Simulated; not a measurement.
Low-temperature mobility of a two-dimensional electron gas with static screening: one step, computed by a small program. Command: `OMP_NUM_THREADS=1 python calculate.py 3023297 3023298 out.jsonl twodeg walk`. One thread of a shared host (Intel(R) Xeon(R) Processor @ 2.30GHz), about 0.01 s of CPU time with the checks.

One subband is filled, the gas is degenerate and scatters at the Fermi circle; one permittivity serves on both sides of the interface. All formulas are in SI units, masses times m_0. Piezoelectric and polar phonons are left out, and n_s is taken as set by a gate, independent of N_i.

Problem. Remote charges. Form factors with u = q/b: screening G(q) = [1 + 9u/8 + 3u^2/8]/(1 + u)^3, remote charge P(q) = exp(-q d)/(1 + u)^3. Dielectric function eps(q) = 1 + q_TF G(q)/q, with q = 2 k_F sin(theta/2). Remote charges: <|U|^2> = N_i [e^2 P(q)/(2 eps eps_0 q)]^2. 1/tau_t = (m/(pi hbar^3)) int_0^pi (1 - cos theta) <|U|^2>/eps(q)^2 dtheta; the quantum rate 1/tau_q drops the factor (1 - cos theta); 200 Gauss-Legendre points in s with theta = pi s^2, s from 0 to 1; mu = e tau_t/m.

Inputs (values chosen for the exercise, modelled on a GaN heterojunction):
```
quantity,value,unit
in-plane mass m,0.196,m_0
permittivity eps,9.57,-
roughness height Delta,0.33,nm
correlation length Lambda,8.3,nm
remote charge density N_i,3.2e+10,1/cm^2
distance d of the charges from the interface,23,nm
```

Wave function: Fang-Howard. Roughness spectrum: Gaussian.

k_F = 0.1524722 1/nm

b = 0.4523099 1/nm

q_TF = 0.7740571 1/nm

effective field F = 0.04121983 MV/cm

Constants: m_0 = 9.1093837015e-31 kg; hbar = 1.054571817e-34 J s; e = 1.602176634e-19 C; eps_0 = 8.8541878128e-12 F/m.

Give: tau_t, charges; tau_q, charges; remote-charge mobility; tau_t/tau_q, charges.

Solution.

tau_t, charges = 917.5 ps

tau_q, charges = 13.76 ps

remote-charge mobility = 8.233e+06 cm^2/(V s)

tau_t/tau_q, charges = 66.68
